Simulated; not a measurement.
Speciation in dilute and buffered hydrofluoric acid, oxide etch rate and bath loading. Changing the wafers processed. Computed by a small Python program. Command: `OMP_NUM_THREADS=1 python calculate.py 3120557 3120558 out.jsonl hfetch sweep`. One thread of a shared host (Intel(R) Xeon(R) Processor @ 2.30GHz), about 0.01 s of CPU time with the checks.

Concentrations stand for activities, NH4+ and Cl- are spectators, and water ionisation is neglected. H, F and HF2 denote the ions H+, F- and HF2-. The base temperature is 298 K.

Inputs (values chosen for the exercise, of the order of those for thermal oxide at room temperature):

| quantity | value | unit |
|---|---|---|
| HF added | 0.071 | mol/L |
| NH4F added | 0.077 | mol/L |
| HCl added | 0 | mol/L |
| K1 = [H][F]/[HF] | 0.000643 | mol/L |
| K2 = [HF2]/([HF][F]) | 4.22 | L/mol |
| K3 = [H2F2]/[HF]^2 | 0 | L/mol |
| rate constant of neutral HF k_a | 10 | nm L/(min mol) |
| rate constant of HF2 k_b | 55 | nm L/(min mol) |
| activation energy | 0.34 | eV |
| temperature error | 2.9 | K |
| oxide removed per wafer | 14 | nm |
| wafer diameter | 20 | cm |
| bath volume | 20 | L |

Constants: k_B = 8.617333262e-05 eV/K.

Method:
- Fluoride balance: [HF] + [F] + 2 [HF2] + 2 [H2F2] = HF added + NH4F added. Acid balance: [H] + [HF] + [HF2] + 2 [H2F2] = HF added + HCl added. For a trial [H], [HF] = [H][F]/K1, and the fluoride balance is a quadratic in [F].
- The root is refined to 1e-13 in pH = -log10 [H].
- Rate = k_a ([HF] + 2 [H2F2]) + k_b [HF2], an empirical two-term form.
- Time = oxide/rate; a temperature error changes the rate by exp((E_a/k_B)(1/298 - 1/(298 + error))) - 1.
- Loading: SiO2 + 6 HF -> 2 H + SiF6(2-) + 2 H2O. With y mol/L of oxide dissolved, 6 y of fluoride is bound and 4 y of acid is used up: the balances use fluoride - 6 y and acid - 4 y. y = wafers x area x thickness x 0.03745 mol/cm^3/volume, one face of each wafer.

One run for each value:

| wafers processed | change of the rate (%) | pH after loading | oxide dissolved y (mmol/L) |
|---|---|---|---|
| 10 | -5.1561e-02 | 3.2443 | 8.2357e-03 |
| 30 | -1.5467e-01 | 3.2446 | 2.4707e-02 |
| 100 | -5.1544e-01 | 3.2455 | 8.2357e-02 |
| 300 | -1.5452e+00 | 3.2482 | 2.4707e-01 |
| 1000 | -5.1374e+00 | 3.2579 | 8.2357e-01 |
| 3000 | -1.5295e+01 | 3.2879 | 2.4707e+00 |
| 10000 | -4.9483e+01 | 3.4362 | 8.2357e+00 |

Over the rows, change of the rate (%) falls from -0.0516 to -49.5 (exponent d ln y / d ln x about 0.99 throughout); pH after loading rises from 3.24 to 3.44; oxide dissolved y (mmol/L) rises from 0.00824 to 8.24 (exponent d ln y / d ln x about 1.0 throughout).
